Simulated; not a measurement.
X-ray photoelectron analysis of a thin oxide on a semiconductor: attenuation lengths, thickness, angle series and band offsets. Inputs raised by 5 %, one at a time. Computed by a small Python program. Command: `OMP_NUM_THREADS=1 python calculate.py 3111997 3111998 out.jsonl xps sens`. One thread of a shared host (Intel(R) Xeon(R) Processor @ 2.30GHz), about 0.01 s of CPU time with the checks.

The same element is seen in the oxide and in the substrate, at nearly the same kinetic energy; films are flat and uniform, and the work function is ignored.

Inputs (values chosen for the exercise, modelled on SiO2 on silicon): photon energy = 2000 eV; binding energy of the core level = 99.4 eV; oxide density = 2.22 g/cm^3; oxide formula mass = 60.08 g/mol; valence electrons per oxide formula = 16; oxide gap = 9.02 eV; substrate density = 2.33 g/cm^3; substrate formula mass = 28.09 g/mol; valence electrons per substrate formula = 4; substrate gap = 1.12 eV; oxide thickness d = 3.2 nm; emission angle from the normal = 15 degrees; attenuation length over inelastic mean free path = 0.88; carbon overlayer = 0.75 nm; valence band offset used to make the data = 4.36 eV; core level less valence band top, substrate = 98.91 eV; core level less valence band top, thick oxide = 98.67 eV; field in the oxide = 1.2 MV/cm.

Method:
- TPP-2M: lambda = E/(E_p^2 [b ln(c E) - C/E + D/E^2]) in angstrom, E_p = 28.8 sqrt(N_v rho/M), b = -0.10 + 0.944/sqrt(E_p^2 + E_g^2) + 0.069 rho^0.1, c = 0.191/sqrt(rho), U = N_v rho/M, C = 1.97 - 0.91 U, D = 53.4 - 20.8 U, with E = photon energy less binding energy in eV.
- Attenuation length L = factor x lambda.
- R_0 = (rho_o/M_o) L_o/((rho_s/M_s) L_s); peak ratio R = I_ox/I_sub = R_0 [exp(d/(L_o cos theta)) - 1]; hence d = L_o cos theta ln(1 + R/R_0). A carbon layer weakens both peaks alike, by exp(-d_C/(L_o cos theta)) if its L is taken equal to L_o. This R_0 leaves out intrinsic losses from the substrate peak, so calibrated values can be larger.
- Valence band offset = (E_core - E_v)(substrate) - (E_core - E_v)(oxide) + (core level separation at the interface, oxide less substrate). The separation is made here from the given offset; a uniform field F that raises the binding energy towards the surface shifts the oxide peak by e F <z>, <z> = d/(1 - exp(-x)) - d/x, x = d/(L_o cos theta), being the mean distance from the interface. Conduction band offset = oxide gap - substrate gap - valence band offset.

Runs:
```
input moved                                       from     to  ratio R  L in the oxide (nm)      R_0  apparent valence band offset (eV)
base run                                             -      -  0.62786               4.4100  0.56080                             4.5758
photon energy (eV)                                2000   2100  0.59203               4.5966  0.56067                             4.5749
oxide density (g/cm^3)                            2.22  2.331  0.66252               4.3590  0.58203                             4.5761
oxide gap (eV)                                    9.02  9.471  0.62252               4.5011  0.57238                             4.5753
oxide thickness d (nm)                             3.2   3.36  0.67336               4.4100  0.56080                             4.5878
emission angle from the normal (degrees)            15  15.75  0.63108               4.4100  0.56080                             4.5759
attenuation length over inelastic mean free path  0.88  0.924  0.58609               4.6305  0.56080                             4.5747
field in the oxide (MV/cm)                         1.2   1.26  0.62786               4.4100  0.56080                             4.5866
```

Exponents ln(y'/y) / ln(x'/x):
```
input                                             ratio R  L in the oxide     R_0  apparent valence band offset
photon energy                                      -1.204           0.849  -0.005                        -0.004
oxide density                                       1.101          -0.239   0.761                         0.001
oxide gap                                          -0.175           0.419   0.419                        -0.002
oxide thickness d                                   1.434           0.000   0.000                         0.054
emission angle from the normal                      0.105           0.000   0.000                         0.000
attenuation length over inelastic mean free path   -1.411           1.000   0.000                        -0.005
field in the oxide                                  0.000           0.000   0.000                         0.048
```

Among the inputs moved here: ratio R answers most in size to oxide thickness d (exponent +1.434), and about equally to attenuation length over inelastic mean free path (-1.411); its exponent is below 0.0005 for field in the oxide. L in the oxide answers most in size to attenuation length over inelastic mean free path (exponent +1.000), next to photon energy (+0.849); its exponent is below 0.0005 for oxide thickness d, emission angle from the normal, field in the oxide. R_0 answers most in size to oxide density (exponent +0.761), next to oxide gap (+0.419); its exponent is below 0.0005 for oxide thickness d, emission angle from the normal, attenuation length over inelastic mean free path, field in the oxide. Apparent valence band offset answers most in size to oxide thickness d (exponent +0.054), next to field in the oxide (+0.048); its exponent is below 0.0005 for emission angle from the normal.
